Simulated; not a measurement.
Scattering rates of a carrier in a spherical band by Fermi's golden rule. Changing the temperature T. Computed by a small Python program. Command: `OMP_NUM_THREADS=1 python calculate.py 3005079 3005080 out.jsonl scatter sweep`. One thread of a shared host (Intel(R) Xeon(R) Processor @ 2.30GHz), about 0.01 s of CPU time with the checks.

For isotropic or elastic processes the rate listed is the momentum relaxation rate; for polar optical scattering the out-scattering rate W and the momentum rate W (1 - (k'/k) <cos>) differ. Transfer to upper valleys is left out, so total rates above their minima (about 0.3 eV in GaAs) are too low.

Inputs (values chosen for the exercise, modelled on InP):
```
quantity                               value      unit
effective mass m                      0.0809       m_0
static permittivity eps_s               12.5         -
high-frequency permittivity eps_inf      9.6         -
density rho                             4810    kg/m^3
sound velocity v_l                      5100       m/s
acoustic deformation potential D_A       6.1        eV
optical phonon energy hbar w            42.5       meV
piezoelectric coupling K               0.014         -
ionised impurity density N_I         4.4e+16    1/cm^3
carrier energy E                          25       meV
alloy fraction x                        0.12         -
alloy potential U                        1.4        eV
equivalent cubic lattice constant a    5.869  angstrom
```

Crystal: polar. Band: parabolic. Impurity formula: Brooks-Herring. Further scattering: alloy.

Constants: k_B = 8.617333262e-05 eV/K; eps_0 = 8.8541878128e-12 F/m; k_B = 1.380649e-23 J/K; e = 1.602176634e-19 C; hbar = 1.054571817e-34 J s; m_0 = 9.1093837015e-31 kg; hbar = 6.582119569e-16 eV s.

Method:
- Phonon occupation N_q = 1/(exp(hbar w/(k_B T)) - 1).
- Debye screening by free carriers of density N_I: L_s = sqrt(eps_s eps_0 k_B T/(e^2 N_I)).
- Parabolic band: E = hbar^2 k^2/(2 m), speed v = hbar k/m, states per spin, volume and energy g(E) = m k/(2 pi^2 hbar^2). Masses are multiplied by m_0 and all formulas are in SI units.
- Acoustic deformation potential (elastic, equipartition, absorption and emission together): 1/tau = 2 pi k_B T D_A^2 g(E)/(hbar rho v_l^2).
- Singly charged impurities, momentum relaxation: 1/tau = N_I e^4 m (1 + 2 alpha E) Phi/(8 pi (eps_s eps_0)^2 hbar^3 k^3), with alpha = 0 for a parabolic band.
- Brooks-Herring: Phi = ln(1 + b) - b/(1 + b), b = 4 k^2 L_s^2.
- Polar optical, unscreened: W = e^2 w (1/eps_inf - 1/eps_s) m (1 + 2 alpha E') ln|(k + k')/(k - k')| / (4 pi eps_0 hbar^2 k), times N_q for absorption (E' = E + hbar w) and N_q + 1 for emission (E' = E - hbar w > 0), with alpha = 0 for a parabolic band; mean cosine of the angle <cos> = (k^2 + k'^2)/(2 k k') - 1/ln|(k + k')/(k - k')|.
- Momentum rate of a polar process: W (1 - (k'/k) <cos>).
- Piezoelectric (elastic, unscreened, momentum relaxation): 1/tau = e^2 K^2 k_B T m (1 + 2 alpha E)/(2 pi eps_s eps_0 hbar^3 k), with alpha = 0 for a parabolic band.
- Alloy disorder: 1/tau = (2 pi/hbar) Omega x (1 - x) U^2 g(E), Omega = a^3/4 (other conventions for Omega rescale U).
- Rates add: 1/tau_m is the sum, and the mean free path is v tau_m.

One run for each value; columns: (1) temperature T (K); (2) acoustic rate (1/s); (3) ionised-impurity rate (1/s); (4) N_q; (5) momentum relaxation time tau_m (fs); (6) mean free path (nm):
```
(1)         (2)         (3)         (4)     (5)     (6)
60   2.9146e+10  9.4747e+11  2.6932e-04  451.08  148.72
82   3.9832e+10  1.0846e+12  2.4490e-03  421.00  138.80
110  5.3433e+10  1.2168e+12  1.1422e-02  390.18  128.64
150  7.2864e+10  1.3591e+12  3.8778e-02  350.78  115.65
200  9.7152e+10  1.4928e+12  9.2809e-02  306.99  101.22
280  1.3601e+11  1.6509e+12  2.0744e-01  251.20   82.82
380  1.8459e+11  1.7955e+12  3.7573e-01  202.15   66.65
510  2.4774e+11  1.9357e+12  6.1344e-01  160.23   52.83
700  3.4003e+11  2.0871e+12  9.7756e-01  122.61   40.43
```

Over the rows, acoustic rate (1/s) rises from 2.91e10 to 3.40e11 (exponent d ln y / d ln x about 1.0 throughout); ionised-impurity rate (1/s) rises from 9.47e11 to 2.09e12 (exponent d ln y / d ln x 0.43 between the first rows and 0.24 between the last); N_q rises from 2.69e-4 to 0.978 (exponent d ln y / d ln x 7.1 between the first rows and 1.5 between the last). The exponent of acoustic rate stays at 1: equipartition makes the phonon number proportional to T. At fixed E the impurity rate depends on T only through the screening length.

Caution (rows 60.0, 82.0): the doping exceeds half the effective density of states of one valley, so Debye screening (where used) and free final states are rough assumptions.
